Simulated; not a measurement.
Changing the hold time t: transient enhanced diffusion after implantation: plus-n interstitials, dissolving clusters and loss to the surface. Computed by a small Python program. Command: `OMP_NUM_THREADS=1 python calculate.py 3012913 3012914 out.jsonl ted sweep`. One thread of a shared host (Intel(R) Xeon(R) Processor @ 2.30GHz), about 0.01 s of CPU time with the checks.

The implant leaves n Q interstitials in clusters at depth R_p. While clusters last they hold the free interstitials at a supersaturation S = C_I/C_I*; interstitials drain to the surface, and the part f_I of the dopant diffusion that uses interstitials speeds up in proportion to S.

Inputs (values chosen for the exercise, modelled on boron in silicon):

| quantity | value | unit |
|---|---|---|
| dopant prefactor D0 | 0.904 | cm^2/s |
| dopant activation energy E | 3.52 | eV |
| interstitial share f_I of the diffusion | 0.95 | - |
| prefactor of D_I C_I* | 1e+26 | 1/(cm s) |
| activation energy of D_I C_I* | 4.95 | eV |
| prefactor S0 of the supersaturation | 4.6e-05 | - |
| energy E_S of the supersaturation | 1.73 | eV |
| implant dose Q | 1.7e+14 | 1/cm^2 |
| interstitials kept per ion n | 2 | - |
| depth of the damage R_p | 93 | nm |
| surface recombination length L_s | 19 | nm |
| starting width of the dopant profile sigma_0 | 3.8 | nm |
| anneal (peak) temperature T | 1050 | C |

Anneal: isothermal.

Constants: k_B = 8.617333262e-05 eV/K.

Method:
- D* = D0 exp(-E/(k_B T)); D_I C_I* = P0 exp(-E_I/(k_B T)); S = 1 + S0 exp(E_S/(k_B T)); flux to the surface J = D_I C_I* (S - 1)/(R_p + L_s); D/D* = f_I S + (1 - f_I)/S, taking vacancies as depleted to 1/S. 1 nm = 1e-7 cm.
- Temperatures in kelvin are T(C) + 273.15.
- Isothermal: T is constant for the time t. Integrate dN/dt = -J while N > 0 from N = n Q, and d(Dt)/dt = D* (D/D*) while N > 0, D* afterwards; sigma^2 = sigma_0^2 + 2 (Dt).

One run for each value:

| hold time t (s) | budget (Dt) with the transient (cm^2) | final width sigma (nm) | width without the transient (nm) | share of interstitials left |
|---|---|---|---|---|
| 0.1 | 6.0409e-13 | 11.63 | 3.89 | 0.93434 |
| 0.4 | 2.4163e-12 | 22.31 | 4.16 | 0.73735 |
| 2 | 9.2166e-12 | 43.10 | 5.35 | 0.00000 |
| 7 | 9.3935e-12 | 43.51 | 8.00 | 0.00000 |
| 30 | 1.0207e-11 | 45.34 | 15.06 | 0.00000 |
| 100 | 1.2684e-11 | 50.51 | 26.87 | 0.00000 |
| 400 | 2.3298e-11 | 68.37 | 53.34 | 0.00000 |
| 2000 | 7.9905e-11 | 126.47 | 119.02 | 0.00000 |
| 7000 | 2.5680e-10 | 226.66 | 222.59 | 0.00000 |
| 30000 | 1.0705e-09 | 462.73 | 460.75 | 0.00000 |

What does the table show, and why?

Over the rows, budget (Dt) with the transient (cm^2) rises from 6.04e-13 to 1.07e-9 (exponent d ln y / d ln x between 0.015 and 1.0); final width sigma (nm) rises from 11.6 to 463 (exponent d ln y / d ln x between 0.0075 and 0.49); width without the transient (nm) rises from 3.89 to 461 (exponent d ln y / d ln x 0.047 between the first rows and 0.50 between the last). At the high end the exponent of budget (Dt) with the transient is 0.98, close to 1: the rate is constant over this span.

Caution (all rows): a constant S is a simplification: real clusters ripen, so S falls during the anneal; extrinsic diffusion, dopant clustering and the effect of the surface on the dopant profile are ignored.

Extremes, crossings and ranges named in words are read from the listed rows.
